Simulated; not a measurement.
Low-temperature mobility of a two-dimensional electron gas with static screening: one step, computed by a small program.

One subband is filled, the gas is degenerate and scatters at the Fermi circle; one permittivity serves on both sides of the interface. All formulas are in SI units, masses times m_0. Piezoelectric and polar phonons are left out, and n_s is taken as set by a gate, independent of N_i.

Question. Fermi circle, screening and layer thickness. k_F = sqrt(2 pi n_s/g_v); E_F = hbar^2 k_F^2/(2 m); q_TF = g_v m e^2/(2 pi eps eps_0 hbar^2); Fang-Howard parameter b = [12 m_z e^2 (N_d + 11 n_s/32)/(eps eps_0 hbar^2)]^(1/3), mean depth 3/b; effective field F = e (N_d + n_s/2)/(eps eps_0).

Inputs (values chosen for the exercise, modelled on a GaAs heterojunction): in-plane mass m = 0.0666 m_0; mass across the layer m_z = 0.068 m_0; permittivity eps = 13; valley degeneracy g_v = 1; sheet density n_s = 5.4e+12 1/cm^2; depletion charge N_d = 4.7e+10 1/cm^2.

Wave function: ideal sheet. Roughness spectrum: exponential.

Constants: m_0 = 9.1093837015e-31 kg; e = 1.602176634e-19 C; eps_0 = 8.8541878128e-12 F/m; hbar = 1.054571817e-34 J s.

Give: k_F; E_F; q_TF; b; mean depth; effective field F.

Answer.

k_F = 0.5825 1/nm

E_F = 194.1 meV

q_TF = 0.1936 1/nm

b = 0.6571 1/nm

mean depth = 4.566 nm

effective field F = 0.3824 MV/cm

q_TF/(2 k_F) = 0.17: screening is weak for back-scattering. Caution: E_F exceeds 100 meV in a band of small mass, where non-parabolicity and upper valleys, left out here, matter. Caution: E_F exceeds 1.1 (hbar^2 e^2 F^2/2 m_z)^(1/3), of the order of the first subband spacing (1.75 times that in a triangular well, less with self-consistent band bending), so a second subband may fill.

Timing: the run behind this took 0.02 s (wall time) on one thread of Intel Xeon at 2.3 GHz. The host was shared with other jobs, which can slow a run.
